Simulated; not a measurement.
Photoconductance decay in a wafer: bulk and surface recombination modes, and iron detection by pair splitting. Inputs raised by 2 %, one at a time. Computed by a small Python program. Command: `OMP_NUM_THREADS=1 python calculate.py 3111662 3111663 out.jsonl pcd sens`. One thread of a shared host (Intel(R) Xeon(R) Processor @ 2.30GHz), about 0.04 s of CPU time with the checks.

Both faces of the wafer have the same S; injection is low and all coefficients are constant. x runs from -W/2 to W/2.

Inputs (values chosen for the exercise, modelled on p-type silicon):

| quantity | value | unit |
|---|---|---|
| thickness W | 525 | micrometre |
| diffusivity D | 33.8 | cm^2/s |
| bulk lifetime tau_b without iron | 2300 | microsecond |
| surface recombination velocity S | 73000 | cm/s |
| iron density [Fe] | 1.4e+10 | 1/cm^3 |
| electron cross section of Fe_i | 1.1e-14 | cm^2 |
| effective electron cross section of FeB | 7e-16 | cm^2 |
| thermal velocity v_th | 1.1e+07 | cm/s |
| boron density N_A | 2.1e+16 | 1/cm^3 |
| storage temperature T | 285 | K |

Constants: k_B = 8.617333262e-05 eV/K.

Method:
- Even modes cos(a x) obey b tan b = S W/(2 D) with b = a W/2, odd modes sin(a x) obey -b cot b = S W/(2 D); each decays at the rate 1/tau_b + D a^2.
- tau_eff is the decay time of the first mode. The surface time is 1/(D a^2) of that mode; shortcuts for it are W/(2 S), W^2/(pi^2 D) and their sum, whose error is sum/surface time - 1.
- Low-injection rates add: 1/tau = 1/tau_eff + v_th sigma [Fe], with sigma of FeB before and of Fe_i after the pairs are split; [Fe] = C (1/tau_after - 1/tau_before), C = 1/(v_th (sigma_i - sigma_FeB)); a 1 % change needs about [Fe] = 0.01 C/tau_eff. The value for FeB is an effective one that includes re-emission from its level.
- Association time tau_a = 5.7e5 (T/N_A) exp(0.66 eV/(k_B T)) s with T in K and N_A in 1/cm^3 (an empirical form); the unpaired share is exp(-t/tau_a).

Runs:

| input moved | from | to | tau_eff (microsecond) | surface time (microsecond) | drop of the lifetime (%) | tau_a (min) |
|---|---|---|---|---|---|---|
| base run | - | - | 8.5246 | 8.5563 | 1.3329 | 60.453 |
| thickness W (micrometre) | 525 | 535.5 | 8.8616 | 8.8959 | 1.3848 | 60.453 |
| surface recombination velocity S (cm/s) | 73000 | 74460 | 8.5188 | 8.5505 | 1.3320 | 60.453 |
| iron density [Fe] (1/cm^3) | 1.4e+10 | 1.428e+10 | 8.5246 | 8.5563 | 1.3592 | 60.453 |
| electron cross section of Fe_i (cm^2) | 1.1e-14 | 1.122e-14 | 8.5246 | 8.5563 | 1.3610 | 60.453 |
| effective electron cross section of FeB (cm^2) | 7e-16 | 7.14e-16 | 8.5246 | 8.5563 | 1.3311 | 60.453 |
| boron density N_A (1/cm^3) | 2.1e+16 | 2.142e+16 | 8.5246 | 8.5563 | 1.3329 | 59.267 |
| storage temperature T (K) | 285 | 290.7 | 8.5246 | 8.5563 | 1.3329 | 36.406 |

Exponents ln(y'/y) / ln(x'/x):

| input | tau_eff | surface time | drop of the lifetime | tau_a |
|---|---|---|---|---|
| thickness W | 1.958 | 1.966 | 1.930 | 0.000 |
| surface recombination velocity S | -0.034 | -0.034 | -0.034 | 0.000 |
| iron density [Fe] | 0.000 | 0.000 | 0.986 | 0.000 |
| electron cross section of Fe_i | 0.000 | 0.000 | 1.053 | 0.000 |
| effective electron cross section of FeB | 0.000 | 0.000 | -0.069 | 0.000 |
| boron density N_A | 0.000 | 0.000 | 0.000 | -1.000 |
| storage temperature T | 0.000 | 0.000 | 0.000 | -25.609 |

Which inputs matter most for each result?

Among the inputs moved here: tau_eff answers most in size to thickness W (exponent +1.958), next to surface recombination velocity S (-0.034); its exponent is below 0.0005 for iron density [Fe], electron cross section of Fe_i, effective electron cross section of FeB, boron density N_A, storage temperature T. surface time answers most in size to thickness W (exponent +1.966), next to surface recombination velocity S (-0.034); its exponent is below 0.0005 for iron density [Fe], electron cross section of Fe_i, effective electron cross section of FeB, boron density N_A, storage temperature T. Its exponent +1.966 in thickness W: diffusion to fast surfaces. Drop of the lifetime answers most in size to thickness W (exponent +1.930), next to electron cross section of Fe_i (+1.053); its exponent is below 0.0005 for boron density N_A, storage temperature T. tau_a answers most in size to storage temperature T (exponent -25.609), next to boron density N_A (-1.000); its exponent is below 0.0005 for thickness W, surface recombination velocity S, iron density [Fe], electron cross section of Fe_i, effective electron cross section of FeB. Its exponent -1.000 in boron density N_A: each boron atom is a sink.

Extremes, crossings and ranges named in words are read from the listed rows.
